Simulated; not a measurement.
p-channel MOS with a buried SiGe layer: buried and surface channels: two steps of the calculation.

Gate, insulator, undoped silicon cap (tc), undoped SiGe layer (tw), n-type body with full ionisation. One permittivity for all semiconductor layers. u is the upward band bending at the top of the SiGe layer, where the buried holes p2 sit as a sheet; the surface holes p1 sit at the insulator. Each sheet is one two-dimensional band: p = D Vt ln(1 + exp(eta)), D = m m0 q/(pi hbar^2). E0 = Eg - Vt ln(Nc/Nd) is the height of the Fermi level above the valence edge in the neutral body. Cox = eps0 eox/tox.

Values chosen for this exercise; band and dielectric values close to those of silicon:
- T = 300 K (temperature)
- Eg = 1.14 eV (band gap)
- eps_r = 11.9 (relative permittivity)
- Nc = 2.75e19 cm^-3 (conduction-band density of states at T)
- eox = 3.9 (relative permittivity of the gate insulator (close to silicon dioxide))
- tox = 1.7 nm (insulator thickness)
- Nd = 3.4e16 cm^-3 (donor density of the body below the channel)
- Vfb = 0.8 V (flat-band voltage)
- x = 0.58 (germanium fraction of the buried layer)
- kv = 0.78 eV (valence-band offset per unit of x)
- tc = 4.4 nm (silicon cap thickness)
- tw = 11.1 nm (thickness of the SiGe layer)
- m1 = 0.56 m0 (density-of-states mass of holes at the surface)
- m2 = 0.2 m0 (density-of-states mass of holes in the SiGe)
- u1 = 99 cm^2/(V s) (hole mobility at the surface)
- u2 = 220 cm^2/(V s) (hole mobility in the SiGe)
- Eq = 0.05 eV (quantisation energy, taken equal in both channels)
- Vg = -0.49 V (gate voltage)

Constants: q = 1.602176634e-19 C, kB = 1.380649e-23 J/K, hbar = 1.054571817e-34 J s, m0 = 9.1093837015e-31 kg, Vt = kB T/q, eps0 = 8.8541878128e-14 F/cm where lengths are in cm. Results are converted to the units shown.

Problem 1. New u. Depletion below the SiGe: u - Vt = q Nd W^2/(2 eps0 eps_r) + q Nd W tw/(eps0 eps_r); N_dep = Nd W; eta2 = (u + kv x - Eq - E0)/Vt; us = u + q (N_dep + p2) tc/(eps0 eps_r); eta1 = (us - Eq - E0)/Vt; Vg = Vfb - us - q (N_dep + p1 + p2)/Cox. Newton step u(new) = u - (Vg(u) - Vg)/s, s = dVg/du by central differences over 1e-6 V.

u after iteration 1 = 0.61223430 V

Give: W; N_dep; p2; us; p1; Vg(u); s; u after iteration 2.

Solution 1.

W = 139.9 nm
N_dep = 4.757e11 cm^-2
p2 = 4.304e12 cm^-2
us = 0.9320 V
p1 = 2.227e11 cm^-2
Vg(u) = -0.5266 V
s = -15.49
u after iteration 2 = 0.6099 V

Problem 2. Hole sheets and mean mobility. Share p2/(p1 + p2); mean mobility (u1 p1 + u2 p2)/(p1 + p2); field in the cap q (N_dep + p2)/(eps0 eps_r).

converged u = 0.60970903 V

Find: p2; p1; share in the SiGe; mean mobility; field in the cap; drop across the cap.

Solution 2.

p2 = 4.123e12 cm^-2
p1 = 1.271e11 cm^-2
share in the SiGe = 97.01 %
mean mobility = 216.4 cm^2/(V s)
field in the cap = 0.6991 MV/cm
drop across the cap = 0.3076 V

The drop across the cap is 0.680 of the offset kv x = 0.452 eV, so the surface is the shallower well for holes.

Range of the model: Fixed quantisation energies and sheet charges are rough: real levels rise with the field, and thin caps let the two channels merge.

Numbers from a small program (`OMP_NUM_THREADS=1 python calculate.py 2042108 2042109 out.jsonl`; about 0.02 s on one thread of a shared Intel Xeon 2.30GHz).
